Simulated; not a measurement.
Which input was changed? Model: Ellingham lines: oxide stability, oxygen pressures, gas ratios and reactions at interfaces. Computed by a small Python program. Command: `OMP_NUM_THREADS=1 python calculate.py 3009787 3009788 out.jsonl elling which`. One thread of a shared host (Intel(R) Xeon(R) Processor @ 2.30GHz), about 0.03 s of CPU time with the checks.

dG = dH - T dS with constant dH and dS, pure solids at unit activity unless said otherwise, pressures in bar. The gas reaction is 2 CO + O2 -> 2 CO2. Melting, changes of phase, lower oxides and carbides, which would bend or add lines, are left out.

Inputs (values chosen for the exercise, modelled on Al2O3 (oxide 1) and CoO (oxide 2)):
```
quantity                             value       unit
dH of oxide 1                        -1111  kJ/mol O2
dS of oxide 1                         -211  J/(mol K)
dH of oxide 2                       -466.5  kJ/mol O2
dS of oxide 2                         -140  J/(mol K)
metal atoms per O2 in oxide 1, n  1.333333          -
activity of metal 1 in an alloy       0.23          -
temperature T                         1000          K
```

Reactions per mole of O2: 4/3 Al + O2 -> oxide 1; 2 Co + O2 -> oxide 2.

Constants: R = 8.314462618 J/(mol K).

Method. dG = dH - T dS; metal and oxide coexist at log10 p(O2) = dG/(R T ln 10). Metal 2 + oxide 1 -> metal 1 + oxide 2 has dG_x = dG_2 - dG_1 per mole of O2 moved. With metal 1 dissolved at activity a the reaction gains n R T ln a; it is at equilibrium for log10 a* = -dG_x/(n R T ln 10). The lines cross at T_x = (dH_2 - dH_1)/(dS_2 - dS_1).

Problem. One of these inputs alone was changed, within the range given: dS of oxide 1 (-422 to -105.5); dH of oxide 2 (-933 to -233.2); temperature T (500 to 1900); activity of metal 1 in an alloy (0.115 to 0.46). Which one, and to what value?

Results:
```
run      log10 a*  dG_x, pure metals (kJ/mol O2)  log10 p(O2) of oxide 1
before  -22.46699                          573.5               -47.01026
after   -21.33091                          544.5               -45.49548
```

Solution.

Each candidate set to reproduce log10 a*, and what it then gives:
```
candidate                        range searched  value needed  dG_x, pure metals (kJ/mol O2)  log10 p(O2) of oxide 1
dS of oxide 1 (J/(mol K))        -422 to -105.5        -240.0                         544.50                 -45.495
dH of oxide 2 (kJ/mol O2)        -933 to -233.2        -495.5                         544.50                 -47.010
temperature T (K)                   500 to 1900          1047                         570.15                 -44.399
activity of metal 1 in an alloy   0.115 to 0.46     no effect                              -                       -
```

Only dS of oxide 1 fits every result: it went from -211 to -240 J/(mol K). The next best candidate, dH of oxide 2, misses one result by 3.3 %.
